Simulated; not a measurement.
Comparisons within one model: short-period [001] superlattice in sp3s* tight binding. A value that a table varies takes the place of the one given here.

Planes alternate anion, cation along [001], a/4 apart; at zero in-plane momentum s, pz, s* form one block. All levels of A are shifted so that its Ev (lower root of [[Epa, Vxx], [Vxx, Epc]]) is 0, and those of B so that its Ev is -dEv. A monolayer is an anion plane and the cation plane above it; an anion between unlike cations takes the mean of the two anion levels; each bond takes the couplings of its cation. Block from an anion to the cation above: U with Vss/2 (s,s), Vsapc/2 (s,z), -Vscpa/2 (z,s), Vxx/2 (z,z), Vxapc/2 (s*,z), -Vpaxc/2 (z,s*); to the cation below: the same with the s-z and s*-z signs reversed. The cell of n + m monolayers is closed with the phase exp(2 pi i q). No spin-orbit coupling. In this block 2 (n + m) levels are filled.

For the two lowest empty levels at q = 0: energy, share of the cation weight on A, and Gamma character, the share of the cation amplitudes with Fourier index |j|/(n + m) < 1/4 along the stack (near 1: Gamma-like, near 0: folded from X).

Values chosen for the exercise (A near a published set for InAs, B for AlAs; the strain from their mismatch of about 7 % is left out; the results hold for these values, not for the real material):
- pA = (-9.538, 0.911, -2.726, 3.728, 7.404, 6.751, -5.611, 1.839, 4.459, 3.041, 5.45, 3.367, 3.919) eV (order Esa, Epa, Esc, Epc, Exa, Exc, Vss, Vxx, Vxy, Vsapc, Vscpa, Vxapc, Vpaxc)
- pB = (-7.518, 0.985, -1.166, 3.59, 7.471, 6.719, -6.668, 1.881, 4.298, 5.101, 5.505, 4.514, 5.001) eV (the same for B)
- dEv = 0.8 eV (valence offset: Ev(B) lies this far below Ev(A))
- a = 6.062 angstrom (lattice constant, taken common; strain is left out)
- nw = 11 (monolayers of A)
- n2 = 8 (monolayers of A)
- m2 = 5 (monolayers of B)

## Equal layers of growing thickness

n = m.

Lowest empty levels:
```
n = m  layer (angstrom)  E1 (eV)  on A  Gamma  E2 (eV)  on A  Gamma
2                   6.1   1.1416  0.72   0.89   1.6859  0.19   0.00
3                   9.1   1.0755  0.77   0.99   1.5946  0.06   0.02
4                  12.1   1.0054  0.82   0.99   1.5450  0.03   0.00
6                  18.2   0.8783  0.88   0.99   1.5040  0.01   0.00
8                  24.2   0.7833  0.92   0.99   1.3939  0.89   0.97
10                 30.3   0.7151  0.94   1.00   1.2233  0.91   0.99
12                 36.4   0.6654  0.95   1.00   1.0992  0.93   0.99
14                 42.4   0.6282  0.96   1.00   1.0049  0.94   0.99
18                 54.6   0.5768  0.97   1.00   0.8714  0.95   1.00
```

The lowest level is Gamma-like on all rows: the X levels of both layers lie too high to be reached. At n = 18 the lowest level lies 0.148 eV above the lowest bulk edge of the two crystals, with 97 % of its cation weight on A.

## Miniband width against barrier thickness

nw monolayers of A and m of B; lowest empty level at q = 0 and q = 1/2. The decay constant is ln(width(4)/width(6)) over two monolayers, each a/2 thick.

Lowest miniband:
```
m  E(q = 0) (eV)  E(q = 1/2) (eV)  width (meV)  Gamma character
1         0.5352           0.8236      288.392             0.99
2         0.5999           0.7707      170.784             1.00
3         0.6375           0.7378      100.286             1.00
4         0.6593           0.7178       58.487             1.00
5         0.6718           0.7060       34.151             1.00
6         0.6790           0.6990       19.920             1.00
8         0.6857           0.6925        6.778             1.00
```

decay constant = 0.1777 1/angstrom

The width falls from 288.4 to 6.78 meV, as exp(-kappa d) with kappa = 0.178 1/angstrom, which stands for the decay constant of the barrier at this energy: each monolayer costs a factor 1.71. The level at q = 0 rises by 150 meV towards that of a single well.

## What each change does

A cell with n = n2 and m = m2. Each row changes one parameter from the base and keeps the others.

Results:
```
case          E1 (eV)  A share 1  Gamma 1  E2 (eV)  A share 2  Gamma 2
base           0.7640       0.91     0.99   1.4144       0.91     0.99
n2 = 10        0.6972       0.93     1.00   1.2434       0.93     0.99
m2 = 7         0.7799       0.92     1.00   1.3975       0.89     0.97
dEv = 0.9 eV   0.7518       0.91     0.99   1.4008       0.87     0.97
```

The largest shifts from the base row, up to three for each result and ties (the steps differ in size, so this ranks the rows, not the parameters). E1 (eV): n2 -0.0667, m2 +0.0160, dEv -0.0122. A share 1: n2 +0.02, m2 +0.00; unchanged at the printed digits by dEv. Gamma 1: m2 +0.00, n2 +0.00; unchanged at the printed digits by dEv. E2 (eV): n2 -0.1711, m2 -0.0169, dEv -0.0136. A share 2: dEv -0.03, n2 +0.02, m2 -0.01. Gamma 2: dEv -0.02, m2 -0.01; unchanged at the printed digits by n2.

A small program; command `OMP_NUM_THREADS=1 python calculate.py 1480273 1480274 out.jsonl`; about 0.4 s on one thread of a shared Intel(R) Xeon(R) Processor @ 2.30GHz.
